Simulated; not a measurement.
# Inputs raised by 10 %, one at a time

Model: sublimation growth of silicon carbide: vapour species, transport through an inert gas, growth rate and heat balance. Computed by a small Python program. Command: `OMP_NUM_THREADS=1 python calculate.py 3120923 3120924 out.jsonl pvt sens`. One thread of a shared host (Intel(R) Xeon(R) Processor @ 2.30GHz), about 0.01 s of CPU time with the checks.

One-dimensional transport from source to seed; both surfaces are in equilibrium with SiC and carbon. Silicon is in excess in the vapour, so the carbon flux sets the growth. Molar volume of SiC 12.47 cm^3/mol; masses 28.09, 68.18 and 52.11 g/mol for Si, Si2C and SiC2.

Inputs (values chosen for the exercise, of the order of those over SiC in contact with graphite):
```
quantity                             value      unit
A(Si)                                12.81         -
B(Si)                                27540         K
A(Si2C)                              14.96         -
B(Si2C)                              34240         K
A(SiC2)                              15.12         -
B(SiC2)                              34030         K
seed temperature T                    2330         K
source less seed temperature            55         K
gap L                                  4.1        cm
inert gas pressure p                 15000        Pa
diffusivity at 273 K and 1e5 Pa       0.11    cm^2/s
temperature exponent of D             1.69         -
sticking coefficient alpha               1         -
thermal conductivity of the crystal   0.25  W/(cm K)
heat released per mole of SiC          606    kJ/mol
boule length                           1.7        cm
```

Constants: k_B = 1.380649e-23 J/K; u = 1.6605390666e-27 kg; N_A = 6.02214076e+23 1/mol.

Method:
- log10(p_i/Pa) = A_i - B_i/T.
- Si/C = (p_Si + 2 p_Si2C + p_SiC2)/(p_Si2C + 2 p_SiC2); the carbon carried is p_Si2C + 2 p_SiC2.
- D = D0 (T_m/273)^n (1e5/p) at the mean temperature T_m. Flux of species i: J_i = (p_source - p_seed)/(R_d + R_i), R_d = k_B T_m L/D, R_i = 2 sqrt(2 pi m_i k_B T_m)/alpha for the two surfaces. Growth rate = (J_Si2C + 2 J_SiC2) V_m/N_A.
- Excess silicon = (J_Si + 2 J_Si2C + J_SiC2)/(J_Si2C + 2 J_SiC2) - 1.
- The heat of growth q = rate x heat/V_m must flow back through the boule and raises its face by q h/k. With the back of the boule held at T, the face sits at T + x where x = q(T + x, dT - x) h/k; other heat flows are left out.

Runs; columns: (1) input moved; (2) from; (3) to; (4) rate with self-heating (mm/h); (5) Si/C in the vapour at the seed; (6) excess silicon per SiC grown; (7) R_d/R_i for SiC2:
```
(1)                                         (2)    (3)       (4)     (5)      (6)     (7)
base run                                      -      -  0.001540  1.9954  0.69891  1789.4
seed temperature T (K)                     2330   2563  0.026899  1.4823  0.32590  1599.6
source less seed temperature (K)             55   60.5  0.001766  1.9954  0.69121  1787.0
gap L (cm)                                  4.1   4.51  0.001400  1.9954  0.69890  1968.4
inert gas pressure p (Pa)                 15000  16500  0.001400  1.9954  0.69890  1968.4
diffusivity at 273 K and 1e5 Pa (cm^2/s)   0.11  0.121  0.001694  1.9954  0.69892  1626.8
boule length (cm)                           1.7   1.87  0.001540  1.9954  0.69891  1789.4
```

Exponents ln(y'/y) / ln(x'/x):
```
input                            rate with self-heating  Si/C in the vapour at the seed  excess silicon per SiC grown  R_d/R_i for SiC2
seed temperature T                               30.010                          -3.119                        -8.005            -1.177
source less seed temperature                      1.435                           0.000                        -0.116            -0.015
gap L                                            -0.999                           0.000                         0.000             1.000
inert gas pressure p                             -0.999                           0.000                         0.000             1.000
diffusivity at 273 K and 1e5 Pa                   0.999                           0.000                         0.000            -1.000
boule length                                      0.000                           0.000                         0.000             0.000
```

To which inputs is each result most sensitive?

Among the inputs moved here: rate with self-heating answers most in size to seed temperature T (exponent +30.010), next to source less seed temperature (+1.435); its exponent is below 0.0005 for boule length. Si/C in the vapour at the seed answers most in size to seed temperature T (exponent -3.119); its exponent is below 0.0005 for source less seed temperature, gap L, inert gas pressure p, diffusivity at 273 K and 1e5 Pa, boule length. Excess silicon per SiC grown answers most in size to seed temperature T (exponent -8.005), next to source less seed temperature (-0.116); its exponent is below 0.0005 for gap L, inert gas pressure p, diffusivity at 273 K and 1e5 Pa, boule length. R_d/R_i for SiC2 answers most in size to seed temperature T (exponent -1.177), next to gap L (+1.000); its exponent is below 0.0005 for boule length.
